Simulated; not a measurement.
# From one set of inputs to another, one input at a time

Model: crystal pulling from the melt: segregation, interface stability, heat balance and point-defect regime. Computed by a small Python program. Command: `OMP_NUM_THREADS=1 python calculate.py 3027883 3027884 out.jsonl pull ladder`. One thread of a shared host (Intel(R) Xeon(R) Processor @ 2.30GHz), about 0.03 s of CPU time with the checks.

A dilute solute; steady pulling with a flat interface unless it is found unstable.

The inputs printed are set A. Inputs not listed in the table keep their values of set A, so the rows need not describe a real material.

Inputs (values chosen for the exercise, modelled on aluminium in silicon):
```
quantity                         value          unit
equilibrium coefficient k0      0.0019             -
initial melt concentration C0  1.2e+20        1/cm^3
diffusivity in the melt D      0.00029        cm^2/s
kinematic viscosity nu          0.0036        cm^2/s
crystal rotation                    12           rpm
pull rate V                       0.56        mm/min
gradient in the melt G_L           5.9          K/cm
solid conductivity k_S            22.6       W/(m K)
melt conductivity k_L             57.9       W/(m K)
latent heat per volume L          4250        J/cm^3
melting point T_m                 1685             K
interface energy gamma            0.39         J/m^2
frozen fraction g                 0.19             -
critical ratio xi_c               0.13  mm^2/(min K)
```

Loss from the melt surface: none.

Constants: k_B = 1.380649e-23 J/K.

Method:
- delta = 1.61 D^(1/3) nu^(1/6) omega^(-1/2), omega = 2 pi rpm/60; k_eff = k0/[k0 + (1 - k0) exp(-V delta/D)] (Burton, Prim and Slichter); the melt at the interface is enriched by k_eff/k0.
- Axial profile: C_s = k_eff C0 (1 - g)^(k_eff - 1); bulk melt C_L = C_s/k_eff. Usable fraction: the g at which C_s has changed by 30 % from its first value (0.99 at most).
- k_S G_S = k_L G_L + L V; the largest rate for this G_S, with G_L = 0, is k_S G_S/L. Voronkov: the crystal grows vacancy-rich if V/G_S > xi_c and interstitial-rich if below; at fixed G_L the neutral rate solves V = xi_c G_S(V).
- Liquidus slope per concentration (van 't Hoff): |m| = k_B T_m^2 (1 - k0)/L. Solute gradient at the interface: G_C = (V/D) C_s (1 - k0)/k0. Constitutional supercooling sets in when |m| G_C > G_L. Critical C_s from the equality.
- Mullins-Sekerka for a thick solute layer: a ripple of wave number w grows if S(w) = -Gam w^2 - G* + |m| G_C (w* - V/D)/(w* - (1 - k0) V/D) > 0, Gam = gamma T_m/L, G* = (k_S G_S + k_L G_L)/(k_S + k_L), w* = V/(2D) + sqrt((V/(2D))^2 + w^2).
- The critical C_s is that at which the maximum of S over w is zero.

Each row keeps all changes above it; columns: (1) input moved; (2) from; (3) to; (4) critical C_s, Mullins-Sekerka (1/cm^3); (5) gradient in the solid G_S (K/cm); (6) wavelength at onset (micrometre):
```
(1)                                     (2)      (3)        (4)    (5)   (6)
set A                                     -        -  8.625e+17  32.67  4232
kinematic viscosity nu (cm^2/s)      0.0036   0.0026  8.625e+17  32.67  4232
crystal rotation (rpm)                   12       15  8.625e+17  32.67  4232
frozen fraction g                      0.19     0.11  8.625e+17  32.67  4232
gradient in the melt G_L (K/cm)         5.9       15  1.704e+18  55.98  3417
solid conductivity k_S (W/(m K))       22.6     20.3  1.754e+18  62.32  3386
diffusivity in the melt D (cm^2/s)  0.00029  0.00013  7.866e+17  62.32  2502
melt conductivity k_L (W/(m K))        57.9     60.8  7.894e+17  64.47  2499
```

Which inputs carry the difference?

Critical C_s, Mullins-Sekerka goes from 8.63e17 to 7.89e17, a factor 0.915 in all. The largest single move comes from diffusivity in the melt D (a factor 0.448), and gradient in the melt G_L works against it (a factor 1.98). Gradient in the solid G_S goes from 32.7 to 64.5, a factor 1.97 in all. The largest single move comes from gradient in the melt G_L (a factor 1.71). Wavelength at onset goes from 4230 to 2500, a factor 0.591 in all. The largest single move comes from diffusivity in the melt D (a factor 0.739). The single moves hold for this order of the switches; the total does not depend on the order.

Caution (all rows): the onset wavelength exceeds the stirred boundary layer, so flow cuts off the solute field assumed in this theory.

Extremes, crossings and ranges named in words are read from the listed rows.
